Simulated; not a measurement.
Photoconductance decay in a wafer: bulk and surface recombination modes, and iron detection by pair splitting. From one set of inputs to another, one input at a time. Computed by a small Python program. Command: `OMP_NUM_THREADS=1 python calculate.py 3113204 3113205 out.jsonl pcd ladder`. One thread of a shared host (Intel(R) Xeon(R) Processor @ 2.30GHz), about 0.03 s of CPU time with the checks.

Both faces of the wafer have the same S; injection is low and all coefficients are constant. x runs from -W/2 to W/2.

The inputs printed are set A. Inputs not listed in the table keep their values of set A, so the rows need not describe a real material.

Inputs (values chosen for the exercise, modelled on p-type silicon):
```
quantity                                   value         unit
thickness W                                  300   micrometre
diffusivity D                               31.7       cm^2/s
bulk lifetime tau_b without iron             810  microsecond
surface recombination velocity S             410         cm/s
iron density [Fe]                          4e+10       1/cm^3
electron cross section of Fe_i           5.1e-15         cm^2
effective electron cross section of FeB  5.2e-16         cm^2
thermal velocity v_th                    1.1e+07         cm/s
```

Method:
- Even modes cos(a x) obey b tan b = S W/(2 D) with b = a W/2, odd modes sin(a x) obey -b cot b = S W/(2 D); each decays at the rate 1/tau_b + D a^2.
- tau_eff is the decay time of the first mode. The surface time is 1/(D a^2) of that mode; shortcuts for it are W/(2 S), W^2/(pi^2 D) and their sum, whose error is sum/surface time - 1.
- Low-injection rates add: 1/tau = 1/tau_eff + v_th sigma [Fe], with sigma of FeB before and of Fe_i after the pairs are split; [Fe] = C (1/tau_after - 1/tau_before), C = 1/(v_th (sigma_i - sigma_FeB)); a 1 % change needs about [Fe] = 0.01 C/tau_eff. The value for FeB is an effective one that includes re-emission from its level.

Each row keeps all changes above it:
```
input moved                                        from       to  surface time (microsecond)  lifetime after splitting (microsecond)  drop of the lifetime (%)
set A                                                 -        -                        39.0                                    34.3                      6.92
iron density [Fe] (1/cm^3)                        4e+10  4.3e+10                        39.0                                    34.1                      7.39
surface recombination velocity S (cm/s)             410       16                       939.9                                   212.3                     45.99
bulk lifetime tau_b without iron (microsecond)      810       85                       939.9                                    65.6                     14.21
diffusivity D (cm^2/s)                             31.7     25.8                       940.4                                    65.6                     14.21
electron cross section of Fe_i (cm^2)           5.1e-15  1.1e-14                       940.4                                    55.5                     27.49
```

Surface time goes from 39.0 to 940, a factor 24.1 in all. The largest single move comes from surface recombination velocity S (a factor 24.1). Lifetime after splitting goes from 34.3 to 55.5, a factor 1.62 in all. The largest single move comes from surface recombination velocity S (a factor 6.22), and bulk lifetime tau_b without iron works against it (a factor 0.309). Drop of the lifetime goes from 6.92 to 27.5, a factor 3.97 in all. The largest single move comes from surface recombination velocity S (a factor 6.22), and bulk lifetime tau_b without iron works against it (a factor 0.309). The single moves hold for this order of the switches; the total does not depend on the order.

Extremes, crossings and ranges named in words are read from the listed rows.
